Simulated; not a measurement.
Interdiffusion of a quantum well during annealing: blurred potential and shift of the confined levels. Changing the anneal temperature T. Computed by a small Python program. Command: `OMP_NUM_THREADS=1 python calculate.py 3002133 3002134 out.jsonl qwi sweep`. One thread of a shared host (Intel(R) Xeon(R) Processor @ 2.30GHz), about 0.09 s of CPU time with the checks.

A square well of width w is blurred by Fick diffusion with a constant coefficient; band offsets are linear in composition, masses are uniform, and strain and excitons are ignored.

Inputs (values chosen for the exercise, modelled on SiGe in silicon (holes and electrons as a model)): well width w = 5.2 nm; electron mass m_e = 0.199 m_0; hole mass m_h = 0.282 m_0; conduction offset V_c = 0.031 eV; valence offset V_v = 0.24 eV; prefactor D0 = 4.2 cm^2/s; activation energy E = 3.99 eV; anneal time t = 25 s.

Constants: k_B = 8.617333262e-05 eV/K; hbar^2/(2 m_0) = 3.80998212 eV angstrom^2.

Method:
- D = D0 exp(-E/(k_B T)); L = sqrt(D t); share of well material at the centre erf(w/(4L)); 1 nm = 1e-7 cm.
- Temperatures in kelvin are T(C) + 273.15.
- With L = sqrt(D t) and the share at the centre erf(w/(4L)). After the anneal: V(z) = V {1 - (1/2)[erf((w/2 - z)/(2L)) + erf((w/2 + z)/(2L))]}, energies counted from the original well bottom. Finite differences on 3000 points over |z| < w/2 + 6L + 25 nm; shifts are taken against the same grid with cell-averaged square steps.
- Rise of the bottom = V (1 - share at the centre). Overlap = |<electron|hole>|^2.

One run for each value:
```
anneal temperature T (C)  blue shift of the transition (meV)  diffusion length L (nm)  share at the centre
830                                                    0.271                   0.0788               1.0000
850                                                    0.560                   0.1145               1.0000
870                                                    1.122                   0.1642               1.0000
890                                                    2.182                   0.2326               1.0000
910                                                    4.138                   0.3256               1.0000
950                                                   14.023                   0.6174               0.9971
970                                                   25.016                   0.8371               0.9719
990                                                   42.159                   1.1242               0.8980
```

Give the missing row, anneal temperature T (C) = 930.

Computed row:
```
anneal temperature T (C)  blue shift of the transition (meV)  diffusion length L (nm)  share at the centre
930                                                    7.678                   0.4507               1.0000
```

Interpolating between the two neighbouring rows (linearly) misses most in blue shift of the transition (meV), by 18 %. Over the rows, blue shift of the transition (meV) rises from 0.271 to 42.2; diffusion length L (nm) rises from 0.0788 to 1.12; share at the centre falls from 1.00 to 0.898, flat over part of the range. The apparent activation energy of the shift is 3.87 eV between the first rows and 3.53 eV between the last, against E = 3.99 eV: only small shifts measure E directly.
